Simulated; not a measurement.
# Interface traps by the conductance method, one level: sensitivity to the trap density

MOS capacitor on an n-type substrate; psi is the band bending, negative in depletion; only majority carriers are counted. The traps exchange electrons with the conduction band; their admittance lies in parallel with Cd, and that pair in series with Cox and Rs. w = 2 pi f.

At the peak frequency, f = 2592.8 Hz. Cox = 3.9 eps0/EOT, LD = sqrt(eps0 eps_r Vt/(q Nd)), u = psi/Vt, Cd = (eps0 eps_r/(sqrt(2) LD)) |exp(u) - 1|/sqrt(exp(u) - u - 1); ns = Nd exp(u); tau = ft/(sn vth ns), Cit = q Nt ft (1 - ft)/Vt. With x = w tau: Gp/w = Cit x/(1 + x^2), Cp = Cd + Cit/(1 + x^2). Z = Rs + 1/(i w Cox) + 1/(Gp + i w Cp); the bridge reads 1/Z = Gm + i w Cm. Ignoring Rs: Gp/w = w Cox^2 Gm/[Gm^2 + w^2 (Cox - Cm)^2].

Values chosen for this exercise; band and dielectric values close to those of gallium nitride: temperature T = 350 K; relative permittivity eps_r = 9.53; donor density Nd = 5.8e16 cm^-3; equivalent oxide thickness EOT = 8.3 nm; band bending psi ps = -0.249 V; capture cross-section for electrons sn = 2.2e-17 cm^2; thermal velocity vth = 2.9e7 cm/s; series resistance times area Rs = 0.0024 ohm cm^2; occupation of the level at this bias ft = 0.59.

Constants: q = 1.602176634e-19 C, kB = 1.380649e-23 J/K, Vt = kB T/q, eps0 = 8.8541878128e-14 F/cm where lengths are in cm. Results are converted to the units shown.

Result of one run:
```
Cit/Cox	Gp/w (nF/cm^2)	Cm (nF/cm^2)	Gm/w (nF/cm^2)
0.30887	64.250	137.23	29.171
```

Which density of the level Nt gave this result: 1e11, 2.9e11, 8.3e11 or 2.4e12 cm^-2?

Nt = 1e11 cm^-2.

The whole series:
```
Nt (cm^-2)	Cit/Cox	Gp/w (nF/cm^2)	Cm (nF/cm^2)	Gm/w (nF/cm^2)
1.2e10	0.037064	7.7100	105.66	4.2924
3.5e10	0.10810	22.488	114.08	11.865
1e11	0.30887	64.250	137.23	29.171
2.9e11	0.89571	186.33	195.08	55.927
8.3e11	2.5636	533.28	287.41	63.331
2.4e12	7.4128	1542.0	362.43	39.525
6.9e12	21.312	4433.3	396.65	17.255
```

Gp/w is proportional to Nt, while the reading Gm/w goes from 4.29 through a maximum of 63.3 (at Nt = 8.3e11 among the rows listed) to 17.3 nF/cm^2, as Nt^(0.95) between the first two rows and Nt^(-0.78) between the last two. Once Cit exceeds Cox the oxide limits the signal, and the extraction rests on the small difference Cox - Cm.

Numbers from a small program (`OMP_NUM_THREADS=1 python calculate.py 2030165 2030166 out.jsonl`; about 0.01 s on one thread of a shared Intel Xeon 2.30GHz).
